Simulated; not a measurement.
MOS capacitor with interface traps: C-V stretch-out, conductance peak and subthreshold swing. Changing the band bending towards depletion psi. Computed by a small Python program. Command: `OMP_NUM_THREADS=1 python calculate.py 3005505 3005506 out.jsonl mostraps sweep`. One thread of a shared host (Intel(R) Xeon(R) Processor @ 2.30GHz), about 0.01 s of CPU time with the checks.

Energies at the interface are counted from the valence band. psi > 0 means bending towards depletion, so the surface potential is +psi. Boltzmann statistics, full ionisation, no quantum confinement. Traps are neutral when filled up to E_n, with a sharp (zero-temperature) occupation.

Inputs (values chosen for the exercise, modelled on InP, with an insulator like Si3N4):
```
quantity                            value         unit
gap E_g                              1.34           eV
electron mass m_e                  0.0776          m_0
valleys M_c                             1            -
hole mass m_h                       0.578          m_0
dielectric constant eps_s            12.9            -
doping N                          1.5e+17        cm^-3
insulator constant eps_ox            7.45            -
insulator thickness t_ox               14           nm
work-function difference phi_ms      0.32            V
fixed charge N_f                 -1.8e+10        cm^-2
trap density D_0                  2.7e+11  cm^-2 eV^-1
neutrality level E_n                0.857           eV
capture cross-section sigma         9e-17         cm^2
temperature T                         200            K
edge density D_1                  2.2e+12  cm^-2 eV^-1
tail width w                        0.055           eV
```

Substrate: p-type. Trap spectrum: U-shaped.

Constants: m_0 = 9.1093837015e-31 kg; k_B = 1.380649e-23 J/K; h = 6.62607015e-34 J s; k_B = 8.617333262e-05 eV/K; eps_0 = 8.8541878128e-12 F/m; e = 1.602176634e-19 C.

Method:
- N_c = 2 M_c (2 pi m_e k_B T/h^2)^(3/2) and N_v = 2 (2 pi m_h k_B T/h^2)^(3/2), masses in units of m_0.
- n_i = sqrt(N_c N_v) exp(-E_g/2 k_B T); E_F = k_B T ln(N_v/N); phi_B = (k_B T/e) ln(N/n_i); L_D = sqrt(eps_s eps_0 k_B T/(e^2 N)); C_ox = eps_ox eps_0/t_ox.
- With u = psi/k_B T and r = (n_i/N)^2: F = sqrt(exp(-u) + u - 1 + r (exp(u) - u - 1)); Q_s = -sign(u) sqrt(2) eps_s eps_0 (k_B T/e) F/L_D; C_s = (eps_s eps_0/(sqrt(2) L_D)) |1 - exp(-u) + r (exp(u) - 1)|/F; at high frequency, below strong inversion, the terms in r are dropped.
- D(E) = D_0 + D_1 [exp(-E/w) + exp(-(E_g - E)/w)].
- E_F at the interface is E_s = E_F + psi; Q_it = -e int from E_n to E_s of D(E) dE; C_it = e D(E_s) (per volt); V_G = phi_ms + psi - (Q_s + Q_it + e N_f)/C_ox.
- C_LF = [1/C_ox + 1/(C_s + C_it)]^-1; C_HF = [1/C_ox + 1/C_s(HF)]^-1; high-low estimate D = [(1/C_LF - 1/C_ox)^-1 - (1/C_HF - 1/C_ox)^-1]/e; stretch-out |dV_G/d psi| = 1 + (C_s + C_it)/C_ox; swing factor at this bending (the subthreshold swing when psi lies between phi_B and 2 phi_B) S = ln(10) (k_B T/e)(1 + (C_s(HF) + C_it)/C_ox).
- v = sqrt(3 k_B T/m) with the majority mass; surface density n_s = N exp(-psi/k_B T); tau = 1/(sigma v n_s); for a continuum of levels G_p/omega = C_it ln(1 + omega^2 tau^2)/(2 omega tau), which peaks at omega tau = 1.98, the frequency 1.98/(2 pi tau); potential fluctuations are left out.

One run for each value; columns: (1) band bending towards depletion psi (V); (2) peak frequency (Hz); (3) C_HF (microF/cm^2); (4) high-low estimate of D (cm^-2 eV^-1); (5) D(E_s) (cm^-2 eV^-1); (6) gate voltage V_G (V):
```
(1)          (2)      (3)         (4)         (5)     (6)
0.06  1.6417e+06  0.25285  5.0258e+11  5.0258e+11  0.4179
0.16  4.9591e+03  0.18699  3.0775e+11  3.0775e+11  0.6152
0.25  2.6761e+01  0.16024  2.7735e+11  2.7735e+11  0.7660
0.35  8.0838e-02  0.14192  2.7119e+11  2.7119e+11  0.9222
0.45  2.4419e-04  0.12924  2.7019e+11  2.7019e+11  1.0717
0.54  1.3177e-06  0.12057  2.7004e+11  2.7004e+11  1.2024
0.64  3.9805e-09  0.11289  2.7003e+11  2.7003e+11  1.3445
0.73  2.1480e-11  0.10720  2.7011e+11  2.7011e+11  1.4701
0.83  6.4886e-14  0.10186  2.7066e+11  2.7066e+11  1.6078
```

Describe and explain the trends.

Over the rows, peak frequency (Hz) falls from 1.64e6 to 6.49e-14 (exponent d ln y / d ln x -5.9 between the first rows and -45 between the last); C_HF (microF/cm^2) falls from 0.253 to 0.102 (exponent d ln y / d ln x -0.31 between the first rows and -0.40 between the last); high-low estimate of D (cm^-2 eV^-1) goes from 5.03e11 through a minimum among these rows, 2.70e11 at 0.640, to 2.71e11. The peak frequency falls by a decade for every 40 mV of bending, so a window of four decades probes about 0.16 eV of the gap at this temperature.

Caution (all rows): traps deeper than about 24 k_B T and minority carriers reach equilibrium slowly or not at all, so the charges here are limits for very slow sweeps. Caution (rows 0.640, 0.730, 0.830): near and beyond midgap the traps also exchange with the minority band, so this majority-carrier time constant and peak do not apply.

Extremes, crossings and ranges named in words are read from the listed rows.
